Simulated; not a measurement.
Inside a calculation. Model: interface traps by the conductance method, one level.

A small program, about 0.01 s, one thread, Intel Xeon 2.30GHz (shared host): `OMP_NUM_THREADS=1 python calculate.py 2030072 2030073 out.jsonl` Printed values are rounded.

MOS capacitor on an n-type substrate; psi is the band bending, negative in depletion; only majority carriers are counted. The traps exchange electrons with the conduction band; their admittance lies in parallel with Cd, and that pair in series with Cox and Rs. w = 2 pi f.

Inputs (values chosen for the exercise); band and dielectric values close to those of In0.53Ga0.47As:
```
symbol,value,unit,meaning
T,200,K,temperature
eps_r,13.9,,relative permittivity
Nd,1.2e16,cm^-3,donor density
EOT,2.4,nm,equivalent oxide thickness
ps,-0.147,V,band bending psi
sn,3.6e-15,cm^2,capture cross-section for electrons
vth,4.6e7,cm/s,thermal velocity
Nt,2.1e11,cm^-2,density of the level
Rs,0.06,ohm cm^2,series resistance times area
ft,0.62,,occupation of the level at this bias
f,1.3e5,Hz,signal frequency
```

Constants: q = 1.602176634e-19 C, kB = 1.380649e-23 J/K, Vt = kB T/q, eps0 = 8.8541878128e-14 F/cm where lengths are in cm. Results are converted to the units shown.

Range of the model: In a narrow-gap semiconductor minority carriers respond as well once the bending nears the inversion point; they are left out.

## Capacitances and time constant

Cox = 3.9 eps0/EOT, LD = sqrt(eps0 eps_r Vt/(q Nd)), u = psi/Vt, Cd = (eps0 eps_r/(sqrt(2) LD)) |exp(u) - 1|/sqrt(exp(u) - u - 1); ns = Nd exp(u); tau = ft/(sn vth ns), Cit = q Nt ft (1 - ft)/Vt.

Cox = 1438.81 nF/cm^2
Cd = 95.4645 nF/cm^2
ns = 2.37107e12 cm^-3
tau = 1.57902e-6 s
Cit = 459.941 nF/cm^2

## Parallel conductance and capacitance

With x = w tau: Gp/w = Cit x/(1 + x^2), Cp = Cd + Cit/(1 + x^2).

x = 1.28976
Gp/w = 222.721 nF/cm^2
Cp = 268.148 nF/cm^2

The peak of Gp/w lies at x = 1 with the height 0.5 Cit; this frequency gives 0.484 Cit.

## What the bridge reads

Z = Rs + 1/(i w Cox) + 1/(Gp + i w Cp); the bridge reads 1/Z = Gm + i w Cm.

Cm = 242.577 nF/cm^2
Gm/w = 157.322 nF/cm^2

## Extraction from the readings

Ignoring Rs: Gp/w = w Cox^2 Gm/[Gm^2 + w^2 (Cox - Cm)^2].

extracted Gp/w = 223.727 nF/cm^2

The uncorrected series resistance makes this 0.45 % above the true Gp/w.

Time and hardware: the run behind this took under 0.01 s (wall time) on one thread of Intel Xeon at 2.3 GHz. The machine was shared with other jobs.
